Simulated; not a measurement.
Silicon, its oxide and volatile SiO: active and passive oxidation, oxide removal in vacuum and hydrogen. Changing the temperature T. Computed by a small Python program. Command: `OMP_NUM_THREADS=1 python calculate.py 3014468 3014469 out.jsonl sioeq sweep`. One thread of a shared host (Intel(R) Xeon(R) Processor @ 2.30GHz), about 0.01 s of CPU time with the checks.

Ideal gases, pure solids, standard pressure 1e5 Pa; N_Si = 49.9 atoms/nm^3, N_ox = 22.1 SiO2/nm^3, masses SiO 44.085 u and O2 31.998 u.

Inputs (values chosen for the exercise, modelled on the Si-O-H system):
```
quantity,value,unit
dH of Si + SiO2 -> 2 SiO(g),688.4,kJ/mol
dS of Si + SiO2 -> 2 SiO(g),331,J/(mol K)
total pressure p,1,Pa
oxidant fraction y,27000,ppm
sticking coefficient s,0.0062,-
oxide thickness d,1.4,nm
evaporation coefficient alpha of SiO,0.067,-
```

Ambient: O2 at low pressure (molecular flow).

Constants: R = 8.314462618 J/(mol K); u = 1.6605390666e-27 kg; k_B = 1.380649e-23 J/K.

Method:
- At the Si/SiO2 contact p_eq(SiO) = 1e5 Pa x exp[-(dH - T dS)/(2 R T)]. Free evaporation: flux = alpha p_eq/sqrt(2 pi M k_B T); two SiO remove one SiO2, so the oxide thins at flux/(2 N_ox).
- Molecular flow: each O2 that sticks makes two SiO. The surface stays bare (active) while 2 s p_ox/sqrt(M_O2) < alpha p_eq/sqrt(M_SiO), so p_c = alpha p_eq sqrt(M_O2/M_SiO)/(2 s). Etch rate when active = 2 s x flux of O2/N_Si.
- p_ox = y p.
- The net loss of SiO is the evaporation flux alpha p_eq/sqrt(2 pi M k_B T) times (1 - p_ox/p_c); time = 2 N_ox d/flux; none if the net flux is not positive (shown as 0).

One run for each value:
```
temperature T (K),critical pressure p_c (Pa),time to remove the oxide in vacuum (s),"etch rate at min(p_ox, p_c) (nm/min)",p_ox/p_c,bake time (s)
1000,2.1327e-04,1.5886e+03,0.0468,1.2660e+02,0
1060,2.2212e-03,1.5704e+02,0.4738,1.2156e+01,0
1120,1.7998e-02,1.9922e+01,3.7348,1.5002e+00,0
1180,1.1788e-01,3.1220e+00,5.4586,2.2904e-01,4.0495e+00
1240,6.4371e-01,5.8609e-01,5.3249,4.1944e-02,6.1175e-01
1310,3.8322e+00,1.0119e-01,5.1806,7.0455e-03,1.0191e-01
1370,1.5294e+01,2.5929e-02,5.0659,1.7654e-03,2.5975e-02
1430,5.4342e+01,7.4555e-03,4.9585,4.9685e-04,7.4592e-03
1490,1.7435e+02,2.3720e-03,4.8576,1.5486e-04,2.3724e-03
1550,5.1109e+02,8.2530e-04,4.7627,5.2828e-05,8.2534e-04
```

Over the rows, critical pressure p_c (Pa) rises from 2.13e-4 to 511 (exponent d ln y / d ln x 40 between the first rows and 27 between the last); time to remove the oxide in vacuum (s) falls from 1590 to 8.25e-4 (exponent d ln y / d ln x -40 between the first rows and -27 between the last). p_c follows p_eq(SiO) with half the reaction enthalpy. A bake time of 0 marks rows where oxide already present stays; the etch rate rises with p_c while p_ox/p_c > 1 and is set by the supply below that.

Caution (all rows): real oxides go by voids that nucleate and spread, which takes longer than uniform thinning. Caution (rows 1120): near the boundary oxide covers the surface in patches, and roughening and pitting are worst. Caution (rows 1310, 1370, 1430, 1490, 1550): above about 1 Pa the flow is no longer molecular.
